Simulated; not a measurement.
# p-channel MOS with a buried SiGe layer: buried and surface channels, step by step

Computed by a small program: `OMP_NUM_THREADS=1 python calculate.py 2042052 2042053 out.jsonl`, one thread of a shared Intel Xeon 2.30GHz, about 0.02 s for the whole run. Printed values are rounded.

Gate, insulator, undoped silicon cap (tc), undoped SiGe layer (tw), n-type body with full ionisation. One permittivity for all semiconductor layers. u is the upward band bending at the top of the SiGe layer, where the buried holes p2 sit as a sheet; the surface holes p1 sit at the insulator. Each sheet is one two-dimensional band: p = D Vt ln(1 + exp(eta)), D = m m0 q/(pi hbar^2). E0 = Eg - Vt ln(Nc/Nd) is the height of the Fermi level above the valence edge in the neutral body. Cox = eps0 eox/tox.

Parameters, values chosen for the exercise; band and dielectric values close to those of silicon:
```
symbol,value,unit,meaning
T,300,K,temperature
Eg,1.11,eV,band gap
eps_r,11.5,,relative permittivity
Nc,2.78e19,cm^-3,conduction-band density of states at T
eox,3.9,,relative permittivity of the gate insulator (close to silicon dioxide)
tox,1,nm,insulator thickness
Nd,3.3e17,cm^-3,donor density of the body below the channel
Vfb,0.83,V,flat-band voltage
x,0.19,,germanium fraction of the buried layer
kv,0.82,eV,valence-band offset per unit of x
tc,3,nm,silicon cap thickness
tw,8.3,nm,thickness of the SiGe layer
m1,0.55,m0,density-of-states mass of holes at the surface
m2,0.27,m0,density-of-states mass of holes in the SiGe
u1,77,cm^2/(V s),hole mobility at the surface
u2,380,cm^2/(V s),hole mobility in the SiGe
Eq,0.04,eV,"quantisation energy, taken equal in both channels"
Vg,-0.68,V,gate voltage
```

Constants: q = 1.602176634e-19 C, kB = 1.380649e-23 J/K, hbar = 1.054571817e-34 J s, m0 = 9.1093837015e-31 kg, Vt = kB T/q, eps0 = 8.8541878128e-14 F/cm where lengths are in cm. Results are converted to the units shown.

Range of the model: Fixed quantisation energies and sheet charges are rough: real levels rise with the field, and thin caps let the two channels merge.

## Starting value

u = 0.86 V.

u at the start = 0.86 V

## Iteration 1: new u

Depletion below the SiGe: u - Vt = q Nd W^2/(2 eps0 eps_r) + q Nd W tw/(eps0 eps_r); N_dep = Nd W; eta2 = (u + kv x - Eq - E0)/Vt; us = u + q (N_dep + p2) tc/(eps0 eps_r); eta1 = (us - Eq - E0)/Vt; Vg = Vfb - us - q (N_dep + p1 + p2)/Cox. Newton step u(new) = u - (Vg(u) - Vg)/s, s = dVg/du by central differences over 1e-6 V.

W = 48.98679 nm
N_dep = 1.616564e12 cm^-2
p2 = 1.121137e12 cm^-2
us = 0.9892323 V
p1 = 9.212760e11 cm^-2
Vg(u) = -0.3290006 V
s = -8.688644
u after iteration 1 = 0.9003975 V

## Iteration 2: new u

As before.

W = 50.32913 nm
N_dep = 1.660861e12 cm^-2
p2 = 3.425256e12 cm^-2
us = 1.140486 V
p1 = 2.424935e13 cm^-2
Vg(u) = -1.671586 V
s = -57.97577
u after iteration 2 = 0.8832940 V

## Iteration 3: new u

As before.

W = 49.76460 nm
N_dep = 1.642232e12 cm^-2
p2 = 2.238028e12 cm^-2
us = 1.066460 V
p1 = 8.701502e12 cm^-2
Vg(u) = -0.8202261 V
s = -38.76456
u after iteration 3 = 0.8796766 V

## Course of the iteration

Stop when the step is below 1e-10 V, or after 40 iterations.

Course of the iteration:
```
iteration  u before the step (V)   step (V)
1                           0.86     0.0404
2                      0.9003975    -0.0171
3                      0.8832940   -3.62e-3
4                      0.8796766   -3.38e-4
5                      0.8793384   -3.11e-6
6                      0.8793353  -2.64e-10
7                      0.8793353    < 1e-14
```

Converged in 7 iterations.

## Hole sheets and mean mobility

converged u = 0.8793353 V

Depletion below the SiGe: u - Vt = q Nd W^2/(2 eps0 eps_r) + q Nd W tw/(eps0 eps_r); N_dep = Nd W; eta2 = (u + kv x - Eq - E0)/Vt; us = u + q (N_dep + p2) tc/(eps0 eps_r); eta1 = (us - Eq - E0)/Vt; Vg = Vfb - us - q (N_dep + p1 + p2)/Cox. Share p2/(p1 + p2); mean mobility (u1 p1 + u2 p2)/(p1 + p2); field in the cap q (N_dep + p2)/(eps0 eps_r).

p2 = 2.007300e12 cm^-2
p1 = 6.238783e12 cm^-2
share in the SiGe = 24.34247 %
mean mobility = 150.7577 cm^2/(V s)
field in the cap = 0.5735674 MV/cm
drop across the cap = 0.1720702 V

The drop across the cap is 1.10 of the offset kv x = 0.156 eV, so the surface is the deeper well for holes.
